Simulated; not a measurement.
From one set of inputs to another, one input at a time: gas equilibrium in the Si-H-Cl system over solid silicon: deposition, etching and selectivity. Computed by a small Python program. Command: `OMP_NUM_THREADS=1 python calculate.py 3005363 3005364 out.jsonl sicl ladder`. One thread of a shared host (Intel(R) Xeon(R) Processor @ 2.30GHz), about 0.3 s of CPU time with the checks.

Ideal gas over pure silicon; species H2, HCl, SiCl4, SiHCl3, SiH2Cl2, SiCl2; Cl2 and SiH4 are negligible. Pressures in bar.

The inputs printed are set A. Inputs not listed in the table keep their values of set A, so the rows need not describe a real material.

Inputs (values chosen for the exercise, modelled on the Si-H-Cl system):
```
quantity,value,unit
temperature T,1360,K
pressure p,0.03,bar
source per H2 in the feed y_s,0.0016,-
HCl per H2 in the feed y_h,0.002,-
start: log10 p(HCl)/bar,-3,-
largest number of steps,60,-
```

Silicon source: SiCl4.

dH of formation from Si, H2, Cl2 (kJ/mol): HCl -94.32, SiCl4 -659.7, SiHCl3 -495.4, SiH2Cl2 -324, SiCl2 -171.5

dS of formation (J/(mol K)): HCl 6.08, SiCl4 -125, SiHCl3 -105, SiH2Cl2 -92.9, SiCl2 35.5

Constants: R = 8.314462618 J/(mol K).

Method:
- Per H2: Cl = 4 y_s + y_h, H = 2 + y_h, Si = y_s. Cl/H is conserved; Si/Cl is not.
- K_i = exp[-(dH_i - T dS_i)/(R T)]. Eliminating Cl2 with HCl, a species SiH_a Cl_c has p = K_i K_HCl^(-c) p(HCl)^c p(H2)^((a - c)/2) =: Q_i p(HCl)^c p(H2)^((a - c)/2).
- Two unknowns: for a trial p(HCl), p(H2) follows from the sum of pressures = p; the residual is r = log10[(sum c p)/(2 p(H2) + sum a p)] - log10(Cl/H), the sums running over all species with c chlorine and a hydrogen atoms, HCl included.
- Newton steps in log10 p(HCl) with a backward difference of 1e-6; where no p(H2) fits (a dash) the trial is lowered by 0.5 and later steps stay below it, by halving; the larger root for p(H2) is taken; stop at |r| < 1e-10.
- (Si/Cl) in equilibrium = sum of silicon species/(sum c p). Yield = 1 - (Si/Cl)eq/(Si/Cl)feed: positive for deposition, negative for etching. The feed is at the boundary when y_s/(Cl per H2) equals the equilibrium ratio.

Each row keeps all changes above it:
```
input moved,from,to,Si/Cl in equilibrium,share of chlorine as HCl,equilibrium yield
set A,-,-,0.02758,0.94472,0.85521
HCl per H2 in the feed y_h,0.002,0.0052,0.03668,0.92640,0.73410
source per H2 in the feed y_s,0.0016,0.09,0.26377,0.38792,-0.07032
pressure p (bar),0.03,0.01,0.27223,0.41795,-0.10464
temperature T (K),1360,1470,0.28700,0.41970,-0.16460
```

Where does the difference come from?

Si/Cl in equilibrium goes from 0.0276 to 0.287, a factor 10.4 in all. The largest single move comes from source per H2 in the feed y_s (a factor 7.19). Share of chlorine as HCl goes from 0.945 to 0.420, a factor 0.444 in all. The largest single move comes from source per H2 in the feed y_s (a factor 0.419). Equilibrium yield goes from 0.855 to -0.165, -1.02 in all. The largest single move comes from source per H2 in the feed y_s (-0.804). The single moves hold for this order of the switches; the total does not depend on the order.

Extremes, crossings and ranges named in words are read from the listed rows.
